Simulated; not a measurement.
## Repeaters on a long line

k repeaters of size h (resistance R0/h, input and output capacitance h C0 each) cut the line into k parts: t = k [0.69 (R0/h)(c Lr/k + 2 h C0) + 0.38 r c (Lr/k)^2 + 0.69 r (Lr/k) h C0]. The best size is h = sqrt(R0 c/(r C0)) for any k. Switched capacitance c Lr + 2 k h C0.

Parameters, values chosen for the exercise: resistance of a unit repeater R0 = 18000 ohm; input capacitance of a unit repeater C0 = 0.045 fF; length of the long line Lr = 2600 um.

r = 105.638 ohm/um
c = 0.0821121 fF/um

The same in every row: best h = 17.63.

Results:

| k | t at best h (ps) | t at h/2 (ps) | capacitance at best h (fF) | capacitance at h/2 (fF) |
|---|---|---|---|---|
| 1 | 2.258e4 | 2.266e4 | 215.1 | 214.3 |
| 42 | 878.2 | 953.4 | 280.1 | 246.8 |
| 71 | 694.0 | 769.1 | 326.2 | 269.8 |
| 106 | 629.4 | 704.6 | 381.7 | 297.6 |
| 141 | 616.4 | 691.6 | 437.3 | 325.4 |
| 198 | 634.6 | 709.8 | 527.7 | 370.6 |
| 282 | 695.0 | 770.2 | 661.0 | 437.3 |
| 424 | 827.3 | 902.4 | 886.4 | 549.9 |

Estimate the missing row, k = 21.

Computed row:

| k | t at best h (ps) | t at h/2 (ps) | capacitance at best h (fF) | capacitance at h/2 (fF) |
|---|---|---|---|---|
| 21 | 1385 | 1460 | 246.8 | 230.2 |

With this row back in the table: The delay goes from 22600 through a minimum of 616 (at k = 141 among the rows listed) to 827 ps; the continuous optimum is k = Lr sqrt(0.38 r c/(1.38 R0 C0)) = 141. At the best row, halving their size costs 12.2 % in delay and saves 25.6 % of the switched capacitance.

Computed by a small program: `OMP_NUM_THREADS=1 python calculate.py 2100127 2100128 out.jsonl`, one thread of a shared Intel Xeon 2.30GHz, about 0.01 s for the whole run.
